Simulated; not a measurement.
Inputs raised by 2 %, one at a time: silicon, its oxide and volatile SiO: active and passive oxidation, oxide removal in vacuum and hydrogen. Computed by a small Python program. Command: `OMP_NUM_THREADS=1 python calculate.py 3023388 3023389 out.jsonl sioeq sens`. One thread of a shared host (Intel(R) Xeon(R) Processor @ 2.30GHz), about 0.01 s of CPU time with the checks.

Ideal gases, pure solids, standard pressure 1e5 Pa; N_Si = 49.9 atoms/nm^3, N_ox = 22.1 SiO2/nm^3, masses SiO 44.085 u and O2 31.998 u.

Inputs (values chosen for the exercise, modelled on the Si-O-H system): dH of Si + SiO2 -> 2 SiO(g) = 697.7 kJ/mol; dS of Si + SiO2 -> 2 SiO(g) = 337 J/(mol K); temperature T = 1290 K; total pressure p = 1000 Pa; oxidant fraction y = 6 ppm; gas diffusivity of the oxidant at 273 K and 1e5 Pa = 0.21 cm^2/s; diffusivity ratio D(SiO)/D(oxidant) = 0.58; boundary layer delta = 1.9 cm; oxide thickness d = 1.4 nm; evaporation coefficient alpha of SiO = 0.0093.

Ambient: O2 in an inert gas.

Constants: R = 8.314462618 J/(mol K); u = 1.6605390666e-27 kg; k_B = 1.380649e-23 J/K.

Method:
- At the Si/SiO2 contact p_eq(SiO) = 1e5 Pa x exp[-(dH - T dS)/(2 R T)]. Free evaporation: flux = alpha p_eq/sqrt(2 pi M k_B T); two SiO remove one SiO2, so the oxide thins at flux/(2 N_ox).
- Wagner's model: across one boundary layer the oxidant flows in and SiO out, 2 Si + O2 -> 2 SiO, so p_SiO(surface) = 2 p_ox/ratio of diffusivities. Oxide forms when this reaches p_eq: p_c = (1/2) [D(SiO)/D(ox)] p_eq. D = D0 (T/273)^1.75 (1e5/p); etch rate when active = 2 D p_ox/(delta k_B T N_Si). The oxidant pressure at the surface is taken as zero.
- p_ox = y p.

Runs; columns: (1) input moved; (2) from; (3) to; (4) p_eq(SiO) (Pa); (5) temperature above which the surface stays bare (K); (6) time to remove the oxide in vacuum (s); (7) p_ox/p_c:
```
(1)                                                            (2)      (3)      (4)     (5)     (6)       (7)
base run                                                         -        -  0.47426  1176.7  1.2698  0.043625
dH of Si + SiO2 -> 2 SiO(g) (kJ/mol)                         697.7  711.654  0.24746  1200.2  2.4336  0.083607
total pressure p (Pa)                                         1000     1020  0.47426  1177.3  1.2698  0.044498
oxidant fraction y (ppm)                                         6     6.12  0.47426  1177.3  1.2698  0.044498
diffusivity ratio D(SiO)/D(oxidant)                           0.58   0.5916  0.47426  1176.0  1.2698  0.042770
boundary layer delta (cm)                                      1.9    1.938  0.47426  1176.7  1.2698  0.043625
oxide thickness d (nm)                                         1.4    1.428  0.47426  1176.7  1.2952  0.043625
gas diffusivity of the oxidant at 273 K and 1e5 Pa (cm^2/s)   0.21   0.2142  0.47426  1176.7  1.2698  0.043625
```

Exponents ln(y'/y) / ln(x'/x):
```
input                                               p_eq(SiO)  temperature above which the surface stays bare  time to remove the oxide in vacuum  p_ox/p_c
dH of Si + SiO2 -> 2 SiO(g)                           -32.849                                           1.000                              32.849    32.849
total pressure p                                        0.000                                           0.028                               0.000     1.000
oxidant fraction y                                      0.000                                           0.028                               0.000     1.000
diffusivity ratio D(SiO)/D(oxidant)                     0.000                                          -0.028                               0.000    -1.000
boundary layer delta                                    0.000                                           0.000                               0.000     0.000
oxide thickness d                                       0.000                                           0.000                               1.000     0.000
gas diffusivity of the oxidant at 273 K and 1e5 Pa      0.000                                           0.000                               0.000     0.000
```

Among the inputs moved here: p_eq(SiO) answers most in size to dH of Si + SiO2 -> 2 SiO(g) (exponent -32.849); its exponent is below 0.0005 for total pressure p, oxidant fraction y, diffusivity ratio D(SiO)/D(oxidant), boundary layer delta, oxide thickness d, gas diffusivity of the oxidant at 273 K and 1e5 Pa. Temperature above which the surface stays bare answers most in size to dH of Si + SiO2 -> 2 SiO(g) (exponent +1.000), next to total pressure p (+0.028); its exponent is below 0.0005 for boundary layer delta, oxide thickness d, gas diffusivity of the oxidant at 273 K and 1e5 Pa. Time to remove the oxide in vacuum answers most in size to dH of Si + SiO2 -> 2 SiO(g) (exponent +32.849), next to oxide thickness d (+1.000); its exponent is below 0.0005 for total pressure p, oxidant fraction y, diffusivity ratio D(SiO)/D(oxidant), boundary layer delta, gas diffusivity of the oxidant at 273 K and 1e5 Pa. p_ox/p_c answers most in size to dH of Si + SiO2 -> 2 SiO(g) (exponent +32.849), next to total pressure p (+1.000); its exponent is below 0.0005 for boundary layer delta, oxide thickness d, gas diffusivity of the oxidant at 273 K and 1e5 Pa.

Caution (all rows): real oxides go by voids that nucleate and spread, which takes longer than uniform thinning.
